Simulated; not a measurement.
Image-sensor pixel with a pinned photodiode, signal and noise: one step of the calculation.

A buried n layer between a heavily doped p+ surface layer and a p layer is emptied into a floating diffusion, read through a source follower with correlated double sampling (reset noise cancelled). One-dimensional abrupt junctions; no blooming, lag or crosstalk.

Problem. Pinning voltage and diode capacity. With k = 1 + Nn/Np, the two depletion regions meet at depth x = a sqrt(k)/(1 + sqrt(k)) from the p+ side; pinning voltage Vp = q Nn x^2/(2 eps0 eps_r) - Vb. Electrons in the diode at zero bias: Nn A [a - x0 (1 + 1/sqrt(k))], x0 = sqrt(2 eps0 eps_r Vb/(q Nn)).

Inputs (values chosen for the exercise); material values close to those of silicon: relative permittivity of the semiconductor eps_r = 11.9; photodiode area A = 5.9 um^2; doping of the buried n layer Nn = 7.9e16 cm^-3; thickness of that layer a = 220 nm; doping of the p layer below Np = 6.8e15 cm^-3; built-in voltage Vb = 0.8 V.

Constants: q = 1.602176634e-19 C, eps0 = 8.8541878128e-14 F/cm where lengths are in cm. Results are converted to the units shown.

Wanted: k; x; Vp; diode capacity.

Solution.

k = 12.618
x = 171.67 nm
Vp = 0.97013 V
diode capacity = 33606 electrons

A small program, about 0.01 s, one thread, Intel Xeon 2.30GHz (shared host): `OMP_NUM_THREADS=1 python calculate.py 2630023 2630024 out.jsonl`
